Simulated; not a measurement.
Changing the dislocation density N_dis: mobility limited by charged threading dislocations. Computed by a small Python program. Command: `OMP_NUM_THREADS=1 python calculate.py 3020726 3020727 out.jsonl disl sweep`. One thread of a shared host (Intel(R) Xeon(R) Processor @ 2.30GHz), about 0.02 s of CPU time with the checks.

Parallel lines trap electrons, one site every c, and the current flows across them. Donors are taken as fully ionised and statistics as non-degenerate; SI units, mass times m_0.

Inputs (values chosen for the exercise, modelled on ZnO): effective mass m = 0.27 m_0; permittivity eps = 8.1; site spacing c along the line = 5.2 angstrom; largest filling f_0 = 0.5; acceptor level E_t below the band edge = 1 eV; donor density N = 3e+16 1/cm^3; lattice mobility at 300 K = 340 cm^2/(V s); temperature T = 250 K.

Band: parabolic. Filling of the line: limited by its own charge.

Constants: m_0 = 9.1093837015e-31 kg; k_B = 1.380649e-23 J/K; hbar = 1.054571817e-34 J s; e^2/(4 pi eps_0) = 14.39964548 eV angstrom; k_B = 8.617333262e-05 eV/K; eps_0 = 8.8541878128e-12 F/m; e = 1.602176634e-19 C.

Method:
- Filling f solves f = min(f_0, f*), where f* makes the line potential equal the available energy: (e^2 f/(4 pi eps eps_0 c)) (2 ln(R/r_0) - 1) = E_t - k_B T ln(N_c/N), R = sqrt(f/(pi c N)) the Read radius, r_0 = c/f, N_c = 2 (m k_B T/(2 pi hbar^2))^(3/2). Free electrons n = N - f N_dis/c; screening length lambda = sqrt(eps eps_0 k_B T/(e^2 n)).
- tau(k) = hbar^3 (eps eps_0)^2 c^2 (1 + 4 lambda^2 k^2)^(3/2)/(N_dis m e^4 f^2 lambda^4), k the wave number across the lines; mu_dis = (e/m) int x tau exp(-x) dx with x = hbar^2 k^2/(2 m k_B T), 160 Gauss-Legendre points in sqrt(x) from 0 to sqrt(32). Closed form for lambda k >> 1: mu = 30 sqrt(2 pi) (eps eps_0)^2 c^2 (k_B T)^(3/2)/(N_dis e^3 f^2 lambda sqrt(m)).
- Other processes: Brooks-Herring mobility of a classical gas, mu_I = 128 sqrt(2 pi) (eps eps_0)^2 (k_B T)^(3/2)/(N e^3 sqrt(m) [ln(1 + b) - b/(1 + b)]), b = 24 m k_B T lambda^2/hbar^2; lattice mobility times (T/300 K)^(-2); Matthiessen's rule.

One run for each value; columns: (1) dislocation density N_dis (1/cm^2); (2) total mobility (cm^2/(V s)); (3) dislocation mobility (cm^2/(V s)); (4) share of electrons trapped (%); (5) resistivity (ohm cm):
```
(1)         (2)        (3)        (4)    (5)
1.00e+06  467.0  4.340e+06  2.347e-02  0.446
3.60e+06  466.9  1.205e+06  8.448e-02  0.446
1.30e+07  466.4  3.334e+05  3.051e-01  0.447
4.60e+07  464.7  9.385e+04  1.080e+00  0.453
1.70e+08  458.4  2.502e+04  3.989e+00  0.473
6.00e+08  436.1  6.703e+03  1.408e+01  0.555
2.20e+09  346.7  1.370e+03  5.163e+01  1.240
```

Over the rows, total mobility (cm^2/(V s)) falls from 467 to 347 (exponent d ln y / d ln x -2.2e-4 between the first rows and -0.18 between the last); dislocation mobility (cm^2/(V s)) falls from 4.34e6 to 1370 (exponent d ln y / d ln x -1.0 between the first rows and -1.2 between the last); share of electrons trapped (%) rises from 0.0235 to 51.6 (exponent d ln y / d ln x about 1.0 throughout). At the low end the exponent of dislocation mobility is -1.00, close to -1: independent lines. The mobility has lost 10 % between 6.00e8 and 2.20e9 per cm^2. Left out: 7.70e9, 2.80e10, 1.00e11 (the lines trap nearly all electrons).

Caution (all rows): the Read radius sqrt(f/(pi c N)) exceeds three screening lengths: the line potential is not weak, and the Born approximation overstates the scattering, possibly several times. Caution (rows 2.20e9): the cylinders begin to overlap, so barriers and percolation replace independent scattering.

Extremes, crossings and ranges named in words are read from the listed rows.
